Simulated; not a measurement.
Schottky barriers and band offsets from neutrality levels, step by step. Values are carried at full precision from step to step, so a last printed digit may differ when a step is redone from the rounded ones.

Pinning factor S = 1/(1 + 0.1 (eps - 1)^2); depth of the neutrality level below vacuum PhiN = chi + Eg - EN. Barrier for electrons phi_n = S (WM - PhiN) + (PhiN - chi), for holes phi_p = Eg - phi_n; effective work function PhiN + S (WM - PhiN).

Constants: e^2/(4 pi eps0) = 14.39964547 eV angstrom.

Parameters, chosen for this exercise:
- Eg1 = 0.68 eV (gap of material 1, near Ge)
- chi1 = 4.03 eV (its electron affinity)
- eps1 = 15.86 (its optical dielectric constant)
- EN1 = 0.08 eV (its neutrality level above the valence top)
- WM = 5.1 eV (work function of a metal)
- Eg2 = 3.04 eV (gap of material 2, near TiO2)
- chi2 = 3.96 eV (its electron affinity)
- eps2 = 7.66 (its optical dielectric constant)
- EN2 = 2.24 eV (its neutrality level above the valence top)
- dl = 2.4 angstrom (width of the interface dipole layer)
- ei = 1.5 (its dielectric constant)

## Barrier of a metal contact

Compare with the Schottky-Mott value WM - chi (S = 1) and full pinning (S = 0).

S = 0.0433
PhiN = 4.630 eV
phi_n = 0.620 eV
phi_p = 0.060 eV
phi_n for S = 1 and S = 0 (eV): 1.070  0.600

The barrier lies 4 % of the way from the pinned to the Schottky-Mott value.

## Band offsets of two materials

Offset of the conduction edges, dEc = Ec(2) - Ec(1) = (chi1 - PhiN1) - (chi2 - PhiN2) + S (PhiN1 - PhiN2), PhiN = chi + Eg - EN, S = 1/(1 + 0.1 (eps - 1)^2) of the material with the wider gap; dEv = Ev(1) - Ev(2) = Eg2 - Eg1 - dEc.

Compare with the affinity rule (S = 1) and aligned neutrality levels (S = 0).

PhiN1, PhiN2 (eV): 4.630  4.760

S = 0.1840
dEc = 0.176 eV
dEv = 2.184 eV
dEc for S = 1 and S = 0 (eV): 0.070  0.200

As a gate insulator on material 1, material 2 should offer 1 eV at each edge; it fails at the conduction edge (smaller barrier 0.18 eV, for electrons).

## The density of gap states that S implies

S and PhiN are those of material 1, from the metal contact. In the picture of a dipole layer, S = 1/(1 + 4 pi (e^2/4 pi eps0) D dl/ei) with D states per area and energy. The charge in the gap states is D (WM - PhiN) S electrons missing per area, and the dipole step is (1 - S)(WM - PhiN). 1 angstrom^-2 = 1e16 cm^-2.

D = 7.627e+14 1/(cm^2 eV)
electrons missing from the gap states (negative: in excess) = 1.55e+13 cm^-2
dipole step = 0.450 eV

A surface holds about 1e15 atoms per cm^2, so 1.6 % of an electron per atom makes this step.

## Checks

- Offset for S = 1 against the difference of the affinities (eV): both 0.070.

A small program: `OMP_NUM_THREADS=1 python calculate.py 1880488 1880489 out.jsonl`; about 0.01 s, one thread, shared Intel(R) Xeon(R) Processor @ 2.30GHz.

The run behind this needed under 0.01 s of wall time on one thread of Intel Xeon at 2.3 GHz. The host was shared, so the time is rough.
